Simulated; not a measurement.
Worked calculation: sublimation growth of silicon carbide: vapour species, transport through an inert gas, growth rate and heat balance. Computed by a small Python program that keeps every step. Command: `OMP_NUM_THREADS=1 python calculate.py 3120629 3120630 out.jsonl pvt walk`. One thread of a shared host (Intel(R) Xeon(R) Processor @ 2.30GHz), about 0.01 s of CPU time with the checks. Intermediate numbers are printed to about 5 digits and carried at full precision; extremes and crossings named in words are read from the listed rows.

One-dimensional transport from source to seed; both surfaces are in equilibrium with SiC and carbon. Silicon is in excess in the vapour, so the carbon flux sets the growth. Molar volume of SiC 12.47 cm^3/mol; masses 28.09, 68.18 and 52.11 g/mol for Si, Si2C and SiC2.

Inputs (values chosen for the exercise, of the order of those over SiC in contact with graphite): A(Si) = 12.8; B(Si) = 27530 K; A(Si2C) = 14.85; B(Si2C) = 34180 K; A(SiC2) = 15.06; B(SiC2) = 34030 K; seed temperature T = 2310 K; source less seed temperature = 26 K; gap L = 2.6 cm; inert gas pressure p = 1100 Pa; diffusivity at 273 K and 1e5 Pa = 0.1 cm^2/s; temperature exponent of D = 1.75; sticking coefficient alpha = 1; thermal conductivity of the crystal = 0.26 W/(cm K); heat released per mole of SiC = 570 kJ/mol; boule length = 3.9 cm.

Constants: k_B = 1.380649e-23 J/K; u = 1.6605390666e-27 kg; N_A = 6.02214076e+23 1/mol.

## Vapour at seed and source

log10(p_i/Pa) = A_i - B_i/T. Si/C = (p_Si + 2 p_Si2C + p_SiC2)/(p_Si2C + 2 p_SiC2); the carbon carried is p_Si2C + 2 p_SiC2.

pressures at the seed (Pa): Si 7.6252, Si2C 1.1310, SiC2 2.1301

pressures at the source (Pa): Si 10.349, Si2C 1.653, SiC2 3.107

Si/C in the vapour at the seed = 2.2291

total at the source = 15.109 Pa

ratio of carbon carried, source over seed = 1.4592

Si is the main species at the seed.

## Transport and growth rate

D = D0 (T_m/273)^n (1e5/p) at the mean temperature T_m. Flux of species i: J_i = (p_source - p_seed)/(R_d + R_i), R_d = k_B T_m L/D, R_i = 2 sqrt(2 pi m_i k_B T_m)/alpha for the two surfaces. Growth rate = (J_Si2C + 2 J_SiC2) V_m/N_A. Excess silicon = (J_Si + 2 J_Si2C + J_SiC2)/(J_Si2C + 2 J_SiC2) - 1.

D = 385.40 cm^2/s

R_d/R_i for SiC2 = 81.927

fluxes (1/(cm^2 s)): Si 1.2477e+16, Si2C 2.3772e+15, SiC2 4.4613e+15

growth rate = 0.0084234 mm/h

excess silicon per SiC grown = 0.91973

time for the boule at this rate = 4630.0 h

Diffusion through the gas limits the rate. These fluxes carry 0.92 silicon atoms per SiC beyond what growth needs; they must escape or react with the walls, and the source is left rich in carbon.

## Self-heating of the growth face

The heat of growth q = rate x heat/V_m must flow back through the boule and raises its face by q h/k. With the back of the boule held at T, the face sits at T + x where x = q(T + x, dT - x) h/k; other heat flows are left out.

heat of growth at the first rate = 0.010695 W/cm^2

rise of the face x = 0.15961 K

rate with self-heating = 0.0083805 mm/h

loss of rate = 0.50893 %

## Pressure as the throttle

The formulas are those given above.

Against the inert gas pressure:
```
p (Pa)  D (cm^2/s)  R_d/R_i for SiC2  rate (mm/h)
10      4.2394e+04        7.4479e-01   3.9407e-01
30      1.4131e+04        2.2344e+00   2.1411e-01
100     4.2394e+03        7.4479e+00   8.2424e-02
300     1.4131e+03        2.2344e+01   2.9896e-02
1000    4.2394e+02        7.4479e+01   9.2542e-03
3000    1.4131e+02        2.2344e+02   3.1130e-03
10000   4.2394e+01        7.4479e+02   9.3692e-04
30000   1.4131e+01        2.2344e+03   3.1260e-04
80000   5.2992e+00        5.9583e+03   1.1726e-04
```

The exponent d ln(rate)/d ln p is -0.56 between the first rows and -1.00 between the last; R_d equals R_i at p = 13 Pa. At 8e4 Pa the rate is 0.013 of that at 1000 Pa, which is why a high pressure can hold growth back during heat-up. Rows with p below a few times 15 Pa, the vapour pressure of the source, are outside the dilute model.

Checks made by the program: small-dT limit of the rate against the derivative of the pressures (relative difference 7e-06).
